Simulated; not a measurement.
Spherical quantum dot: sweeps and comparisons. A value that a table varies takes the place of the one given here.

A sphere of radius R, isotropic masses, c = hbar^2/2m0, k = sqrt(mw E/c), kappa = sqrt(mb (V0 - E)/c). State n l is the spherical Bessel function j_l(k r) inside and k_l(kappa r) outside; psi and psi'/m are continuous: (k/mw) j_l'(kR)/j_l(kR) = (kappa/mb) k_l'(kappa R)/k_l(kappa R). For l = 0 this reads kR cot(kR) = 1 - (mw/mb)(1 + kappa R).

With hard walls E = c (x/R)^2/mw, x a zero of j_l: 1s 3.141593; 2s 6.283185; 1p 4.493409; 2p 7.725252; 1d 5.763459; 2d 9.095011; 1f 6.987932; 2f 10.417119.

Constants: hbar^2/2m0 = 3.80998211 eV angstrom^2.

Values chosen for the exercise (near those of a GaAs dot in AlAs, Gamma valley only: the X edge of AlAs, about 0.2 eV up, is left out; not measured data): V0 = 0.984 eV (barrier height); mw = 0.0683 m0 (mass inside); mb = 0.153 m0 (mass outside); Rs = (14, 20, 27, 39, 55, 78, 109) angstrom (radii); R = 39 angstrom (radius).

## Radius

The two lowest states against R; a dash marks an unbound state.

Levels (eV):
```
R (angstrom)      1s      1p  1s, hard walls  flat well of width 2R
14            0.7393       -          2.8090                 0.2244
20            0.5097       -          1.3764                 0.1440
27            0.3504  0.7234          0.7552                 0.0952
39            0.2084  0.4311          0.3620                 0.0548
55            0.1220  0.2511          0.1820                 0.0314
78            0.0680  0.1395          0.0905                 0.0173
109           0.0377  0.0773          0.0463                 0.0095
```

The lowest state is bound at every radius listed. 1p becomes bound between 20 and 27 angstrom. At the largest radius the level is 0.81 of the hard-wall value and 3.96 times that of the flat well (the hard-wall ratio is 4.00); the exponent d ln E/d ln R between the last two radii is -1.76. Levels above about 0.3 eV lie beyond the range of a parabolic mass.

## Shape and dimension

Lowest level with hard walls: film c (pi/2R)^2/mw, cylinder c (2.404826/R)^2/mw, sphere c (pi/R)^2/mw, square or cube of side a: 2 or 3 times c (pi/a)^2/mw; c = hbar^2/2m0. Finite barriers V0 with outer mass mb and psi, psi'/m continuous for film, cylinder and sphere (not separable for the square and the cube: dash).

Lowest level (eV):
```
shape                      hard walls  finite barrier
film, width 2R                 0.0905          0.0548
cylinder, radius R             0.2121          0.1253
square wire of equal area      0.2304               -
sphere, radius R               0.3620          0.2084
cube of equal volume           0.4179               -
```

With hard walls the levels of film, cylinder and sphere stand as 1 : 2.34 : 4.00; with the finite barrier as 1 : 2.29 : 3.80. The square lies 8.6 % above the circle of equal area and the cube 15.5 % above the sphere of equal volume: round shapes give the lowest level for a given size.

## What each parameter does

The lowest level 1s and its distance to V0. Each row changes one parameter from the base and keeps the others.

Results:
```
case             E (eV)  V0 - E (eV)     k R
base             0.2084       0.7756  2.3838
R = 43 angstrom  0.1798       0.8042  2.4412
V0 = 0.836 eV    0.1997       0.6363  2.3334
mw = 0.0615 m0   0.2189       0.7651  2.3185
mb = 0.1913 m0   0.1964       0.7876  2.3139
```

The largest shifts from the base row, up to three for each result and ties (the steps differ in size, so this ranks the rows, not the parameters). E (eV): R -0.0286, mb -0.0120, mw +0.0105. V0 - E (eV): V0 -0.1393, R +0.0286, mb +0.0120. k R: mb -0.0698, mw -0.0653, R +0.0574.

A small program: `OMP_NUM_THREADS=1 python calculate.py 1280134 1280135 out.jsonl`; about 0.05 s, one thread, shared Intel(R) Xeon(R) Processor @ 2.30GHz.
